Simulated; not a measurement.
# Interface traps by the conductance method, a continuum of levels: what changes with what

MOS capacitor on an n-type substrate; psi is the band bending, negative in depletion; only majority carriers are counted. The traps exchange electrons with the conduction band; their admittance lies in parallel with Cd, and that pair in series with Cox and Rs. w = 2 pi f.

Parameters, values chosen for the exercise; band and dielectric values close to those of silicon:
- T = 300 K (temperature)
- eps_r = 11.8 (relative permittivity)
- Nd = 1.2e17 cm^-3 (donor density)
- EOT = 9.3 nm (equivalent oxide thickness)
- ps = -0.241 V (band bending psi)
- sn = 3.8e-17 cm^2 (capture cross-section for electrons)
- vth = 2.3e7 cm/s (thermal velocity)
- Dit = 3.3e10 cm^-2 eV^-1 (interface trap density)
- Rs = 0.005 ohm cm^2 (series resistance times area)

Constants: q = 1.602176634e-19 C, kB = 1.380649e-23 J/K, Vt = kB T/q, eps0 = 8.8541878128e-14 F/cm where lengths are in cm. Results are converted to the units shown.

Each table varies one quantity; the others keep the values above.

## Sensitivity to the trap density

At the peak frequency, f = 2955.4 Hz. Cox = 3.9 eps0/EOT, LD = sqrt(eps0 eps_r Vt/(q Nd)), u = psi/Vt, Cd = (eps0 eps_r/(sqrt(2) LD)) |exp(u) - 1|/sqrt(exp(u) - u - 1); ns = Nd exp(u); tau = 1/(sn vth ns), Cit = q Dit (Dit per eV). With x = w tau: Gp/w = Cit ln(1 + x^2)/(2 x), Cp = Cd + Cit arctan(x)/x. Z = Rs + 1/(i w Cox) + 1/(Gp + i w Cp); the bridge reads 1/Z = Gm + i w Cm. Ignoring Rs: Gp/w = w Cox^2 Gm/[Gm^2 + w^2 (Cox - Cm)^2].

Sensitivity to the trap density:
```
Dit (cm^-2 eV^-1)   Cit/Cox  Gp/w (nF/cm^2)  Cm (nF/cm^2)  Gm/w (nF/cm^2)
1e9                4.315e-4         0.06447         136.6         0.02749
3.2e9              0.001381          0.2063         136.7         0.08410
9.8e9              0.004229          0.6318         136.9          0.2535
3e10                0.01294           1.934         137.6          0.7677
9.2e10              0.03970           5.931         139.8           2.307
2.8e11               0.1208           18.05         146.4           6.633
8.7e11               0.3754           56.09         165.4           17.36
```

Gp/w is proportional to Dit, while the reading Gm/w rises from 0.0275 to 17.4 nF/cm^2, as Dit^(0.96) between the first two rows and Dit^(0.85) between the last two.

## Admittance against frequency

Same model as above.

Result of one run:
```
f (Hz)        x  Gp/w (nF/cm^2)  Cp (nF/cm^2)  Cm (nF/cm^2)  Gm/w (nF/cm^2)  extracted Gp/w (nF/cm^2)
34      0.02278         0.06021         221.3         138.7         0.02366                   0.06026
```

What becomes of these results when the signal frequency f is changed from 34 to 1300 Hz, all else the same?

Result of the changed run:
```
f (Hz)       x  Gp/w (nF/cm^2)  Cp (nF/cm^2)  Cm (nF/cm^2)  Gm/w (nF/cm^2)  extracted Gp/w (nF/cm^2)
1300    0.8711           1.714         220.4         138.3          0.6755                     1.716
```

The whole series:
```
f (Hz)        x  Gp/w (nF/cm^2)  Cp (nF/cm^2)  Cm (nF/cm^2)  Gm/w (nF/cm^2)  extracted Gp/w (nF/cm^2)
34      0.02278         0.06021         221.3         138.7         0.02366                   0.06026
71      0.04757          0.1256         221.3         138.7         0.04936                    0.1257
150      0.1005          0.2644         221.3         138.7          0.1039                    0.2646
300      0.2010          0.5209         221.3         138.6          0.2047                    0.5214
630      0.4221           1.027         221.0         138.6          0.4039                     1.028
1300     0.8711           1.714         220.4         138.3          0.6755                     1.716
2700      1.809           2.122         219.2         137.8          0.8408                     2.126
5600      3.752           1.912         217.9         137.3          0.7625                     1.920
12000     8.041           1.376         217.0         137.0          0.5551                     1.393
24000     16.08          0.9139         216.5         136.8          0.3787                    0.9492
49000     32.83          0.5623         216.3         136.7          0.2533                    0.6343
1e5       67.01          0.3318         216.2         136.6          0.1912                    0.4786
```

Gp/w goes from 0.0602 through a maximum of 2.12 (at f = 2700 Hz among the rows listed) to 0.332 nF/cm^2; the exact peak is 2.13 nF/cm^2 at 2960 Hz. Cp falls from 221 towards Cd = 216 nF/cm^2 as the traps cease to follow. Among the rows the measured Gm/w is largest at 2700 Hz. In the last row the extracted value is 44 % above the true one: the loss in Rs grows with frequency and passes for traps.

Computed by a small program: `OMP_NUM_THREADS=1 python calculate.py 2030039 2030040 out.jsonl`, one thread of a shared Intel Xeon 2.30GHz, about 0.01 s for the whole run.
